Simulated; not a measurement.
# Worked calculation: strained alloy layer of AlAs and GaAs on (001) GaAs, model-solid band line-up

Computed by a small program: `OMP_NUM_THREADS=1 python calculate.py 2690053 2690054 out.jsonl`, one thread of a shared Intel Xeon 2.30GHz, about 0.01 s for the whole run. Printed values are rounded.

The layer is x parts of the first compound and 1 - x of the second, grown coherently on the second as substrate and barrier. Rows of the table: lattice constant a, average valence level Ea on an absolute scale, spin-orbit splitting so, gaps at Gamma, X and L, hydrostatic deformation potentials av and ac (Gamma), shear potential b, elastic constants, electron and heavy-hole (along z) masses. All are interpolated linearly in x; gaps get -C x (1 - x), taken wholly in the conduction band; real line-ups can differ from this model by 0.1 eV or more.

Parameters, values chosen for the exercise:

| symbol | value | unit | meaning |
|---|---|---|---|
| x | 0.14 |  | fraction of the first compound in the layer |
| CG | 0.37 | eV | bowing of the Gamma gap |
| CX | 0.055 | eV | bowing of the X gap |
| CL | 0 | eV | bowing of the L gap |

## Relaxed alloy and strain

Binary compounds, values chosen for the exercise:

|  | close to AlAs | close to GaAs |
|---|---|---|
| a (angstrom) | 5.661 | 5.653 |
| Ea (eV) | -7.49 | -6.92 |
| so (eV) | 0.284 | 0.339 |
| EG (eV) | 2.98 | 1.43 |
| EX (eV) | 2.16 | 1.92 |
| EL (eV) | 2.35 | 1.73 |
| av (eV) | 2.45 | 1.17 |
| ac (eV) | -5.58 | -7.26 |
| b (eV) | -1.52 | -1.69 |
| c11 (GPa) | 124 | 119 |
| c12 (GPa) | 53.7 | 54.5 |
| me (m0) | 0.149 | 0.0667 |
| mh (m0) | 0.476 | 0.349 |

In-plane strain e = (a_substrate - a)/a, e_z = -2 (c12/c11) e, volume change 2 e + e_z.

a = 5.65412 angstrom
Gamma gap = 1.60245 eV
X gap = 1.94698 eV
L gap = 1.81680 eV
e = -0.0198086 %
e_z = 0.0180008 %
volume change = -0.0216163 %

The relaxed alloy has its lowest gap at Gamma (direct). The layer is under compressive in-plane strain.

## Band edges and offsets

In-plane strain e = (a_substrate - a)/a, e_z = -2 (c12/c11) e, volume change 2 e + e_z. With v = 2 e + e_z and d = 2 b (e_z - e): Eav = Ea + av v; E_hh = Eav + so/3 - d/2; E_lh = Eav - so/6 + d/4 + sqrt(so^2 + so d + 9 d^2/4)/2; E_c = Ea + so/3 + EG + ac v (Gamma). Substrate: E_v = Ea + so/3, E_c = E_v + EG. Well depths: dEc = E_c(substrate) - E_c, dEhh = E_hh - E_v(substrate), dElh likewise; strained Gamma gap E_c - max(E_hh, E_lh); positive values confine carriers in the layer.

d = -0.00125996 eV
E_hh = -6.88903 eV
E_lh = -6.89029 eV
E_c = -5.28540 eV
strained Gamma gap = 1.60363 eV
dEc = -0.0916038 eV
dEhh = -0.0820283 eV
dElh = -0.0832859 eV

The heavy-hole band lies on top, by 1.26 meV. At Gamma the line-up is type I, the layer is a barrier for both carriers.
